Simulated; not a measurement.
Changing the source less seed temperature: sublimation growth of silicon carbide: vapour species, transport through an inert gas, growth rate and heat balance. Computed by a small Python program. Command: `OMP_NUM_THREADS=1 python calculate.py 3121221 3121222 out.jsonl pvt sweep`. One thread of a shared host (Intel(R) Xeon(R) Processor @ 2.30GHz), about 0.01 s of CPU time with the checks.

One-dimensional transport from source to seed; both surfaces are in equilibrium with SiC and carbon. Silicon is in excess in the vapour, so the carbon flux sets the growth. Molar volume of SiC 12.47 cm^3/mol; masses 28.09, 68.18 and 52.11 g/mol for Si, Si2C and SiC2.

Inputs (values chosen for the exercise, of the order of those over SiC in contact with graphite):

| quantity | value | unit |
|---|---|---|
| A(Si) | 12.83 | - |
| B(Si) | 27480 | K |
| A(Si2C) | 14.96 | - |
| B(Si2C) | 34210 | K |
| A(SiC2) | 15.09 | - |
| B(SiC2) | 34120 | K |
| seed temperature T | 2250 | K |
| gap L | 4.3 | cm |
| inert gas pressure p | 350 | Pa |
| diffusivity at 273 K and 1e5 Pa | 0.16 | cm^2/s |
| temperature exponent of D | 1.66 | - |
| sticking coefficient alpha | 0.6 | - |
| thermal conductivity of the crystal | 0.21 | W/(cm K) |
| heat released per mole of SiC | 580 | kJ/mol |
| boule length | 1.7 | cm |

Constants: k_B = 1.380649e-23 J/K; u = 1.6605390666e-27 kg; N_A = 6.02214076e+23 1/mol.

Method:
- log10(p_i/Pa) = A_i - B_i/T.
- Si/C = (p_Si + 2 p_Si2C + p_SiC2)/(p_Si2C + 2 p_SiC2); the carbon carried is p_Si2C + 2 p_SiC2.
- D = D0 (T_m/273)^n (1e5/p) at the mean temperature T_m. Flux of species i: J_i = (p_source - p_seed)/(R_d + R_i), R_d = k_B T_m L/D, R_i = 2 sqrt(2 pi m_i k_B T_m)/alpha for the two surfaces. Growth rate = (J_Si2C + 2 J_SiC2) V_m/N_A.
- Excess silicon = (J_Si + 2 J_Si2C + J_SiC2)/(J_Si2C + 2 J_SiC2) - 1.
- The heat of growth q = rate x heat/V_m must flow back through the boule and raises its face by q h/k. With the back of the boule held at T, the face sits at T + x where x = q(T + x, dT - x) h/k; other heat flows are left out.

One run for each value:

| source less seed temperature (K) | growth rate (mm/h) | rate with self-heating (mm/h) | ratio of carbon carried, source over seed |
|---|---|---|---|
| 5.0 | 1.4628e-03 | 1.4585e-03 | 1.081 |
| 8.7 | 2.6173e-03 | 2.6096e-03 | 1.144 |
| 15.0 | 4.7342e-03 | 4.7203e-03 | 1.260 |
| 27.0 | 9.3492e-03 | 9.3218e-03 | 1.513 |
| 47.0 | 1.9066e-02 | 1.9010e-02 | 2.044 |
| 82.0 | 4.4333e-02 | 4.4203e-02 | 3.417 |
| 250.0 | 5.9841e-01 | 5.9698e-01 | 32.920 |

Give the missing row, source less seed temperature (K) = 140.0.

Computed row; columns: (1) source less seed temperature (K); (2) growth rate (mm/h); (3) rate with self-heating (mm/h); (4) ratio of carbon carried, source over seed:
```
(1)           (2)         (3)    (4)
140.0  1.2464e-01  1.2428e-01  7.743
```

Interpolating between the two neighbouring rows (the first column on a logarithmic scale, the others too where they are positive) misses most in ratio of carbon carried, source over seed, by 31 %. Over the rows, growth rate (mm/h) rises from 0.00146 to 0.598 (exponent d ln y / d ln x 1.1 between the first rows and 2.7 between the last); rate with self-heating (mm/h) rises from 0.00146 to 0.597 (exponent d ln y / d ln x 1.1 between the first rows and 2.7 between the last); ratio of carbon carried, source over seed rises from 1.08 to 32.9 (exponent d ln y / d ln x 0.10 between the first rows and 2.5 between the last). At the low end the exponent of growth rate is 1.05, close to 1: a small driving force.

Caution (rows 250): the vapour is not dilute in the inert gas, so convective (Stefan) flow, left out here, raises the flux.
